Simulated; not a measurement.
# Changing the anneal time t

Model: hydrogen passivation and dissociation of interface defects with a spread of activation energies. Computed by a small Python program. Command: `OMP_NUM_THREADS=1 python calculate.py 3020767 3020768 out.jsonl passivation sweep`. One thread of a shared host (Intel(R) Xeon(R) Processor @ 2.30GHz), about 0.01 s of CPU time with the checks.

All defects start passivated and lose hydrogen by HP -> P + H; no hydrogen is supplied. Activation energies are normally distributed.

Inputs (values chosen for the exercise, close to those used for dangling bonds at Si/SiO2): defect density N_0 = 5.2e+11 cm^-2; mean dissociation energy E_d = 2.61 eV; spread s_d = 0.067 eV; prefactor k_d0 = 4.5e+12 1/s; anneal temperature T = 960 K.

Ambient: vacuum.

Constants: k_B = 8.617333262e-05 eV/K.

Method. b = k_d0 exp(-E_d/k_B T); the active share of one kind of site is 1 - exp(-b t). Full average: z from -5 to 5 in steps of 0.125 with normalised weights exp(-z^2/2), energy = mean + spread x z.

One run for each value:
```
anneal time t (s)  active share  active share, single energy
1.00e+00                 0.1111                       0.0855
6.00e+00                 0.4471                       0.4151
3.00e+01                 0.8633                       0.9316
2.00e+02                 0.9974                       1.0000
1.00e+03                 1.0000                       1.0000
6.00e+03                 1.0000                       1.0000
3.00e+04                 1.0000                       1.0000
2.00e+05                 1.0000                       1.0000
1.00e+06                 1.0000                       1.0000
```

Over the rows, active share rises from 0.111 to 1.00, flat over part of the range; active share, single energy rises from 0.0855 to 1.00, flat over part of the range.
